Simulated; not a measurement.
# Sublimation growth of silicon carbide: vapour species, transport through an inert gas, growth rate and heat balance, step by step

A worked calculation. Computed by a small Python program that keeps every step. Command: `OMP_NUM_THREADS=1 python calculate.py 3121317 3121318 out.jsonl pvt walk`. One thread of a shared host (Intel(R) Xeon(R) Processor @ 2.30GHz), about 0.01 s of CPU time with the checks. Intermediate numbers are printed to about 6 digits and carried at full precision; extremes and crossings named in words are read from the listed rows.

One-dimensional transport from source to seed; both surfaces are in equilibrium with SiC and carbon. Silicon is in excess in the vapour, so the carbon flux sets the growth. Molar volume of SiC 12.47 cm^3/mol; masses 28.09, 68.18 and 52.11 g/mol for Si, Si2C and SiC2.

Inputs (values chosen for the exercise, of the order of those over SiC in contact with graphite):
```
quantity                             value      unit
A(Si)                                12.83         -
B(Si)                                27530         K
A(Si2C)                              14.89         -
B(Si2C)                              34230         K
A(SiC2)                              15.15         -
B(SiC2)                              34050         K
seed temperature T                    2520         K
source less seed temperature            25         K
gap L                                  2.5        cm
inert gas pressure p                  9900        Pa
diffusivity at 273 K and 1e5 Pa      0.086    cm^2/s
temperature exponent of D             1.61         -
sticking coefficient alpha             0.8         -
thermal conductivity of the crystal    0.3  W/(cm K)
heat released per mole of SiC          589    kJ/mol
boule length                           2.8        cm
```

Constants: k_B = 1.380649e-23 J/K; u = 1.6605390666e-27 kg; N_A = 6.02214076e+23 1/mol.

## Vapour at seed and source

log10(p_i/Pa) = A_i - B_i/T. Si/C = (p_Si + 2 p_Si2C + p_SiC2)/(p_Si2C + 2 p_SiC2); the carbon carried is p_Si2C + 2 p_SiC2.

pressures at the seed (Pa): Si 80.4261, Si2C 20.2613, SiC2 43.4606

pressures at the source (Pa): Si 102.970, Si2C 27.549, SiC2 58.996

Si/C in the vapour at the seed = 1.53392

total at the source = 189.515 Pa

ratio of carbon carried, source over seed = 1.35788

Si is the main species at the seed.

## Transport and growth rate

D = D0 (T_m/273)^n (1e5/p) at the mean temperature T_m. Flux of species i: J_i = (p_source - p_seed)/(R_d + R_i), R_d = k_B T_m L/D, R_i = 2 sqrt(2 pi m_i k_B T_m)/alpha for the two surfaces. Growth rate = (J_Si2C + 2 J_SiC2) V_m/N_A. Excess silicon = (J_Si + 2 J_Si2C + J_SiC2)/(J_Si2C + 2 J_SiC2) - 1.

D = 31.3586 cm^2/s

R_d/R_i for SiC2 = 808.696

fluxes (1/(cm^2 s)): Si 8.08018e+15, Si2C 2.61056e+15, SiC2 5.56647e+15

growth rate = 0.0102451 mm/h

excess silicon per SiC grown = 0.372850

time for the boule at this rate = 2733.02 h

Diffusion through the gas limits the rate. These fluxes carry 0.37 silicon atoms per SiC beyond what growth needs; they must escape or react with the walls, and the source is left rich in carbon.

## Self-heating of the growth face

The heat of growth q = rate x heat/V_m must flow back through the boule and raises its face by q h/k. With the back of the boule held at T, the face sits at T + x where x = q(T + x, dT - x) h/k; other heat flows are left out.

heat of growth at the first rate = 0.0134419 W/cm^2

rise of the face x = 0.124918 K

rate with self-heating = 0.0102010 mm/h

loss of rate = 0.430187 %

## Pressure as the throttle

The formulas are those given above.

Against the inert gas pressure:
```
p (Pa)   D (cm^2/s)  R_d/R_i for SiC2  rate (mm/h)
10      3.10450e+04       8.16865e-01  4.50230e+00
30      1.03483e+04       2.45059e+00  2.38585e+00
100     3.10450e+03       8.16865e+00  9.02133e-01
300     1.03483e+03       2.45059e+01  3.24899e-01
1000    3.10450e+02       8.16865e+01  1.00294e-01
3000    1.03483e+02       2.45059e+02  3.37104e-02
10000   3.10450e+01       8.16865e+02  1.01428e-02
30000   1.03483e+01       2.45059e+03  3.38375e-03
80000   3.88062e+00       6.53492e+03  1.26924e-03
```

The exponent d ln(rate)/d ln p is -0.58 between the first rows and -1.00 between the last; R_d equals R_i at p = 12 Pa. At 8e4 Pa the rate is 0.013 of that at 1000 Pa, which is why a high pressure can hold growth back during heat-up. Rows with p below a few times 190 Pa, the vapour pressure of the source, are outside the dilute model.

Checks made by the program: small-dT limit of the rate against the derivative of the pressures (relative difference 6e-06).
